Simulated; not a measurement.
Worked calculation: sublimation growth of silicon carbide: vapour species, transport through an inert gas, growth rate and heat balance. Computed by a small Python program that keeps every step. Command: `OMP_NUM_THREADS=1 python calculate.py 3121542 3121543 out.jsonl pvt walk`. One thread of a shared host (Intel(R) Xeon(R) Processor @ 2.30GHz), about 0.01 s of CPU time with the checks. Intermediate numbers are printed to about 6 digits and carried at full precision; extremes and crossings named in words are read from the listed rows.

One-dimensional transport from source to seed; both surfaces are in equilibrium with SiC and carbon. Silicon is in excess in the vapour, so the carbon flux sets the growth. Molar volume of SiC 12.47 cm^3/mol; masses 28.09, 68.18 and 52.11 g/mol for Si, Si2C and SiC2.

Inputs (values chosen for the exercise, of the order of those over SiC in contact with graphite):
```
quantity                             value      unit
A(Si)                                12.81         -
B(Si)                                27460         K
A(Si2C)                              14.88         -
B(Si2C)                              34210         K
A(SiC2)                              15.05         -
B(SiC2)                              34040         K
seed temperature T                    2330         K
source less seed temperature            15         K
gap L                                  5.2        cm
inert gas pressure p                   120        Pa
diffusivity at 273 K and 1e5 Pa       0.13    cm^2/s
temperature exponent of D             1.82         -
sticking coefficient alpha            0.18         -
thermal conductivity of the crystal   0.18  W/(cm K)
heat released per mole of SiC          606    kJ/mol
boule length                           3.1        cm
```

Constants: k_B = 1.380649e-23 J/K; u = 1.6605390666e-27 kg; N_A = 6.02214076e+23 1/mol.

## Vapour at seed and source

log10(p_i/Pa) = A_i - B_i/T. Si/C = (p_Si + 2 p_Si2C + p_SiC2)/(p_Si2C + 2 p_SiC2); the carbon carried is p_Si2C + 2 p_SiC2.

pressures at the seed (Pa): Si 10.5826, Si2C 1.5761, SiC2 2.7578

pressures at the source (Pa): Si 12.5886, Si2C 1.9567, SiC2 3.4199

Si/C in the vapour at the seed = 2.32563

total at the source = 17.9652 Pa

ratio of carbon carried, source over seed = 1.24038

Si is the main species at the seed.

## Transport and growth rate

D = D0 (T_m/273)^n (1e5/p) at the mean temperature T_m. Flux of species i: J_i = (p_source - p_seed)/(R_d + R_i), R_d = k_B T_m L/D, R_i = 2 sqrt(2 pi m_i k_B T_m)/alpha for the two surfaces. Growth rate = (J_Si2C + 2 J_SiC2) V_m/N_A. Excess silicon = (J_Si + 2 J_Si2C + J_SiC2)/(J_Si2C + 2 J_SiC2) - 1.

D = 5396.03 cm^2/s

R_d/R_i for SiC2 = 2.11307

fluxes (1/(cm^2 s)): Si 4.78696e+16, Si2C 7.93790e+15, SiC2 1.44504e+16

growth rate = 0.0274614 mm/h

excess silicon per SiC grown = 1.12266

time for the boule at this rate = 1128.86 h

Gas and surfaces share the resistance. These fluxes carry 1.1 silicon atoms per SiC beyond what growth needs; they must escape or react with the walls, and the source is left rich in carbon.

## Self-heating of the growth face

The heat of growth q = rate x heat/V_m must flow back through the boule and raises its face by q h/k. With the back of the boule held at T, the face sits at T + x where x = q(T + x, dT - x) h/k; other heat flows are left out.

heat of growth at the first rate = 0.0370703 W/cm^2

rise of the face x = 0.614765 K

rate with self-heating = 0.0264433 mm/h

loss of rate = 3.70708 %

## Pressure as the throttle

The formulas are those given above.

Against the inert gas pressure:
```
p (Pa)   D (cm^2/s)  R_d/R_i for SiC2  rate (mm/h)
10      6.47523e+04       1.76089e-01  7.16273e-02
30      2.15841e+04       5.28268e-01  5.54107e-02
100     6.47523e+03       1.76089e+00  3.09269e-02
300     2.15841e+03       5.28268e+00  1.36739e-02
1000    6.47523e+02       1.76089e+01  4.63178e-03
3000    2.15841e+02       5.28268e+01  1.60309e-03
10000   6.47523e+01       1.76089e+02  4.87464e-04
30000   2.15841e+01       5.28268e+02  1.63122e-04
80000   8.09404e+00       1.40871e+03  6.12453e-05
```

The exponent d ln(rate)/d ln p is -0.23 between the first rows and -1.00 between the last; R_d equals R_i at p = 57 Pa. At 8e4 Pa the rate is 0.013 of that at 1000 Pa, which is why a high pressure can hold growth back during heat-up. Rows with p below a few times 18 Pa, the vapour pressure of the source, are outside the dilute model.

Checks made by the program: small-dT limit of the rate against the derivative of the pressures (relative difference 7e-06).
